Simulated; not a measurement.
Inside a calculation. Model: p-channel MOS with a buried SiGe layer: buried and surface channels.

Computed by a small program: `OMP_NUM_THREADS=1 python calculate.py 2042195 2042196 out.jsonl`, one thread of a shared Intel Xeon 2.30GHz, about 0.02 s for the whole run. Printed values are rounded.

Gate, insulator, undoped silicon cap (tc), undoped SiGe layer (tw), n-type body with full ionisation. One permittivity for all semiconductor layers. u is the upward band bending at the top of the SiGe layer, where the buried holes p2 sit as a sheet; the surface holes p1 sit at the insulator. Each sheet is one two-dimensional band: p = D Vt ln(1 + exp(eta)), D = m m0 q/(pi hbar^2). E0 = Eg - Vt ln(Nc/Nd) is the height of the Fermi level above the valence edge in the neutral body. Cox = eps0 eox/tox.

Inputs (values chosen for the exercise); band and dielectric values close to those of silicon:
```
symbol,value,unit,meaning
T,250,K,temperature
Eg,1.12,eV,band gap
eps_r,11.8,,relative permittivity
Nc,2.13e19,cm^-3,conduction-band density of states at T
eox,3.9,,relative permittivity of the gate insulator (close to silicon dioxide)
tox,3.6,nm,insulator thickness
Nd,2.4e17,cm^-3,donor density of the body below the channel
Vfb,0.86,V,flat-band voltage
x,0.47,,germanium fraction of the buried layer
kv,0.77,eV,valence-band offset per unit of x
tc,2.9,nm,silicon cap thickness
tw,9.9,nm,thickness of the SiGe layer
m1,0.5,m0,density-of-states mass of holes at the surface
m2,0.22,m0,density-of-states mass of holes in the SiGe
u1,89,cm^2/(V s),hole mobility at the surface
u2,190,cm^2/(V s),hole mobility in the SiGe
Eq,0.04,eV,"quantisation energy, taken equal in both channels"
Vg,-0.86,V,gate voltage
```

Constants: q = 1.602176634e-19 C, kB = 1.380649e-23 J/K, hbar = 1.054571817e-34 J s, m0 = 9.1093837015e-31 kg, Vt = kB T/q, eps0 = 8.8541878128e-14 F/cm where lengths are in cm. Results are converted to the units shown.

Range of the model: Fixed quantisation energies and sheet charges are rough: real levels rise with the field, and thin caps let the two channels merge.

## Starting value

u = 0.71 V.

u at the start = 0.71 V

## Iteration 1: new u

Depletion below the SiGe: u - Vt = q Nd W^2/(2 eps0 eps_r) + q Nd W tw/(eps0 eps_r); N_dep = Nd W; eta2 = (u + kv x - Eq - E0)/Vt; us = u + q (N_dep + p2) tc/(eps0 eps_r); eta1 = (us - Eq - E0)/Vt; Vg = Vfb - us - q (N_dep + p1 + p2)/Cox. Newton step u(new) = u - (Vg(u) - Vg)/s, s = dVg/du by central differences over 1e-6 V.

W = 52.0617 nm
N_dep = 1.24948e12 cm^-2
p2 = 1.80336e12 cm^-2
us = 0.845763 V
p1 = 1.84758e8 cm^-2
Vg(u) = -0.495716 V
s = -12.8476
u after iteration 1 = 0.738354 V

## Iteration 2: new u

As before.

W = 53.2928 nm
N_dep = 1.27903e12 cm^-2
p2 = 3.71895e12 cm^-2
us = 0.960620 V
p1 = 3.80348e10 cm^-2
Vg(u) = -0.941795 V
s = -19.0087
u after iteration 2 = 0.734051 V

## Course of the iteration

Stop when the step is below 1e-10 V, or after 40 iterations.

Course of the iteration:
```
iteration  u before the step (V)   step (V)
1                           0.71     0.0284
2                       0.738354   -4.30e-3
3                       0.734051   -1.75e-4
4                       0.733876   -2.11e-7
5                       0.733876  -3.06e-13
```

Converged in 5 iterations.

## Hole sheets and mean mobility

converged u = 0.733876 V

Depletion below the SiGe: u - Vt = q Nd W^2/(2 eps0 eps_r) + q Nd W tw/(eps0 eps_r); N_dep = Nd W; eta2 = (u + kv x - Eq - E0)/Vt; us = u + q (N_dep + p2) tc/(eps0 eps_r); eta1 = (us - Eq - E0)/Vt; Vg = Vfb - us - q (N_dep + p1 + p2)/Cox. Share p2/(p1 + p2); mean mobility (u1 p1 + u2 p2)/(p1 + p2); field in the cap q (N_dep + p2)/(eps0 eps_r).

p2 = 3.37612e12 cm^-2
p1 = 1.51188e10 cm^-2
share in the SiGe = 99.5542 %
mean mobility = 189.550 cm^2/(V s)
field in the cap = 0.713150 MV/cm
drop across the cap = 0.206814 V

The drop across the cap is 0.571 of the offset kv x = 0.362 eV, so the surface is the shallower well for holes.
